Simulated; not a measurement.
Changing the growth condition x: formation energy of a charged point defect from supercell energies. Computed by a small Python program. Command: `OMP_NUM_THREADS=1 python calculate.py 3000591 3000592 out.jsonl formation sweep`. One thread of a shared host (Intel(R) Xeon(R) Processor @ 2.30GHz), about 0.01 s of CPU time with the checks.

The host is a compound AB. Making the defect adds n_A = -1, n_B = 0, n_X = 1 atoms to the cell. All total energies are inputs. E_F is counted from the valence-band maximum (VBM); x = 0 is A-rich and x = 1 B-rich growth.

Inputs (values chosen for the exercise, with gap and screening modelled on GaP): gap E_g = 2.28 eV; E_VBM of the host cell = 3.921 eV; potential alignment dV = 0.12 eV; dielectric constant eps = 10.9; cell length L = 15.7 angstrom; mu_A of the pure element = -4.566 eV; formation enthalpy dH of AB = -0.679 eV; Fermi level E_F = 1.99 eV; temperature T = 1400 K; site density N_s = 3.6e+22 cm^-3; mu_X of the pure element = -2.123 eV; formation enthalpy of XB = -0.88 eV.

Defect: impurity X on an A site. Supercell lattice: sc.

charge states q: [3, 2, 1, 0]

E(defect, q) - E(host), in the order of q (eV): [-11.581, -5.973, 0.335, 6.225]

Constants: e^2/(4 pi eps_0) = 14.39964548 eV angstrom; k_B = 8.617333262e-05 eV/K.

Method:
- dmu_A = x dH and dmu_B = (1 - x) dH, so that dmu_A + dmu_B = dH; mu = mu(element) + dmu. The impurity is held at its solubility limit: dmu_X = min(0, dH(XB) - dmu_B).
- The reservoir term is sum n_i mu_i.
- Image-charge correction of a point charge in a neutralising background: E_corr = q^2 alpha e^2/(4 pi eps_0) / (2 eps L), alpha = 2.837297 for a sc array with L the cube root of the volume.
- E_f(q, E_F) = [E(defect, q) - E(host)] - sum n_i mu_i + q (E_VBM + dV + E_F) + E_corr(q).
- E_f(q, E_F) = E_f(q, 0) + q E_F.
- c_q = N_s exp(-E_f(q, E_F)/k_B T), with all degeneracy factors one and no vibrational entropy.

One run for each value:
```
growth condition x  lowest formation energy (eV)  total concentration (cm^-3)  sum n_i mu_i (eV)
0.000                                      3.983                    1.941e+08              2.242
0.125                                      3.983                    1.941e+08              2.242
0.250                                      3.983                    1.941e+08              2.242
0.375                                      3.983                    1.941e+08              2.242
0.500                                      3.983                    1.941e+08              2.242
0.625                                      3.983                    1.941e+08              2.242
0.750                                      3.983                    1.941e+08              2.242
0.875                                      3.983                    1.941e+08              2.242
1.000                                      3.983                    1.941e+08              2.242
```

Over the rows, lowest formation energy (eV) does not change; total concentration (cm^-3) does not change; sum n_i mu_i (eV) does not change. E_f is linear in x, with slope 0.000 eV.

Caution (all rows): the largest image-charge correction in these energies, q^2 alpha e^2/(8 pi eps_0 eps L) with alpha = 2.837297, exceeds a quarter of the gap; the point-charge term alone is then a rough estimate, usually too large for a charge that is spread out. Caution (all rows): E_f at E_F = 0 is negative for at least one charge state, so in equilibrium E_F cannot reach the valence-band maximum.

Extremes, crossings and ranges named in words are read from the listed rows.
